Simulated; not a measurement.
Changing the seed temperature T: sublimation growth of silicon carbide: vapour species, transport through an inert gas, growth rate and heat balance. Computed by a small Python program. Command: `OMP_NUM_THREADS=1 python calculate.py 3120575 3120576 out.jsonl pvt sweep`. One thread of a shared host (Intel(R) Xeon(R) Processor @ 2.30GHz), about 0.01 s of CPU time with the checks.

One-dimensional transport from source to seed; both surfaces are in equilibrium with SiC and carbon. Silicon is in excess in the vapour, so the carbon flux sets the growth. Molar volume of SiC 12.47 cm^3/mol; masses 28.09, 68.18 and 52.11 g/mol for Si, Si2C and SiC2.

Inputs (values chosen for the exercise, of the order of those over SiC in contact with graphite): A(Si) = 12.83; B(Si) = 27450 K; A(Si2C) = 14.91; B(Si2C) = 34120 K; A(SiC2) = 15.09; B(SiC2) = 34110 K; source less seed temperature = 18 K; gap L = 5.7 cm; inert gas pressure p = 5300 Pa; diffusivity at 273 K and 1e5 Pa = 0.15 cm^2/s; temperature exponent of D = 1.74; sticking coefficient alpha = 1; boule length = 2.5 cm.

Constants: k_B = 1.380649e-23 J/K; u = 1.6605390666e-27 kg; N_A = 6.02214076e+23 1/mol.

Method:
- log10(p_i/Pa) = A_i - B_i/T.
- Si/C = (p_Si + 2 p_Si2C + p_SiC2)/(p_Si2C + 2 p_SiC2); the carbon carried is p_Si2C + 2 p_SiC2.
- D = D0 (T_m/273)^n (1e5/p) at the mean temperature T_m. Flux of species i: J_i = (p_source - p_seed)/(R_d + R_i), R_d = k_B T_m L/D, R_i = 2 sqrt(2 pi m_i k_B T_m)/alpha for the two surfaces. Growth rate = (J_Si2C + 2 J_SiC2) V_m/N_A.
- Excess silicon = (J_Si + 2 J_Si2C + J_SiC2)/(J_Si2C + 2 J_SiC2) - 1.

One run for each value; columns: (1) seed temperature T (K); (2) growth rate (mm/h); (3) Si/C in the vapour at the seed; (4) excess silicon per SiC grown; (5) total at the source (Pa):
```
(1)         (2)    (3)    (4)        (5)
2150  7.148e-05  3.463  1.894  1.850e+00
2219  2.119e-04  2.947  1.494  4.773e+00
2288  5.877e-04  2.556  1.191  1.173e+01
2356  1.514e-03  2.259  0.960  2.722e+01
2425  3.741e-03  2.024  0.777  6.145e+01
2494  8.790e-03  1.839  0.633  1.336e+02
2562  1.948e-02  1.693  0.519  2.775e+02
2631  4.186e-02  1.574  0.425  5.640e+02
2700  8.645e-02  1.476  0.349  1.112e+03
```

What does the table show, and why?

Over the rows, growth rate (mm/h) rises from 7.15e-5 to 0.0864 (exponent d ln y / d ln x 34 between the first rows and 28 between the last); Si/C in the vapour at the seed falls from 3.46 to 1.48 (exponent d ln y / d ln x -5.1 between the first rows and -2.5 between the last); excess silicon per SiC grown falls from 1.89 to 0.349 (exponent d ln y / d ln x about -7.4 throughout). A line of ln(rate) against 1/(k_B T) (k_B = 8.617333e-5 eV/K) gives an apparent activation energy of 6.46 eV, against ln(10) k_B B = 6.77 eV for SiC2. Si/C falls on heating because the carbon species have the larger B.
